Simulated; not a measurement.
From log10 p(O2) of oxide 1 back to dS of oxide 1: Ellingham lines: oxide stability, oxygen pressures, gas ratios and reactions at interfaces. Computed by a small Python program. Command: `OMP_NUM_THREADS=1 python calculate.py 3014327 3014328 out.jsonl elling inv`. One thread of a shared host (Intel(R) Xeon(R) Processor @ 2.30GHz), about 0.01 s of CPU time with the checks.

dG = dH - T dS with constant dH and dS, pure solids at unit activity unless said otherwise, pressures in bar. The gas reaction is 2 H2 + O2 -> 2 H2O. Melting, changes of phase, lower oxides and carbides, which would bend or add lines, are left out.

Inputs (values chosen for the exercise, modelled on Cu2O (oxide 1) and SiO2 (oxide 2)):

| quantity | value | unit |
|---|---|---|
| dH of oxide 1 | -336.8 | kJ/mol O2 |
| dH of oxide 2 | -914.5 | kJ/mol O2 |
| dS of oxide 2 | -174 | J/(mol K) |
| temperature T | 725 | K |

Reactions per mole of O2: 4 Cu + O2 -> oxide 1; Si + O2 -> oxide 2.

Constants: R = 8.314462618 J/(mol K).

Method. dG = dH - T dS; metal and oxide coexist at log10 p(O2) = dG/(R T ln 10).

Problem. A run gave the result below. Find the dS of oxide 1, known to lie between -250 and -99 J/(mol K).

log10 p(O2) of oxide 1 = -17.57931

Solution.

Each step takes the trial c = (a f_b - b f_a)/(f_b - f_a), f being the result less the target; c replaces end b, the old b replaces a if the sign of f changed, and otherwise f_a is halved.

Scan of the range:

| dS of oxide 1 (J/(mol K)) | log10 p(O2) of oxide 1 |
|---|---|
| -250 | -11.2068 |
| -225 | -12.5127 |
| -200 | -13.8185 |
| -174 | -15.1766 |
| -149 | -16.4824 |
| -124 | -17.7882 |
| -99 | -19.0941 |

False position (Illinois rule) inside the bracket:

| step | end a | end b | trial | log10 p(O2) of oxide 1 |
|---|---|---|---|---|
| 1 | -149 | -124 | -128.000 | -17.57931 |

log10 p(O2) of oxide 1 falls at every point of a 13-point scan of the range (every second point is shown), so one value fits; it is bracketed by -149 and -124. The scan shows a straight line, so linear interpolation between any two rows gives the answer at once. Answer: dS of oxide 1 = -128.0 J/(mol K).
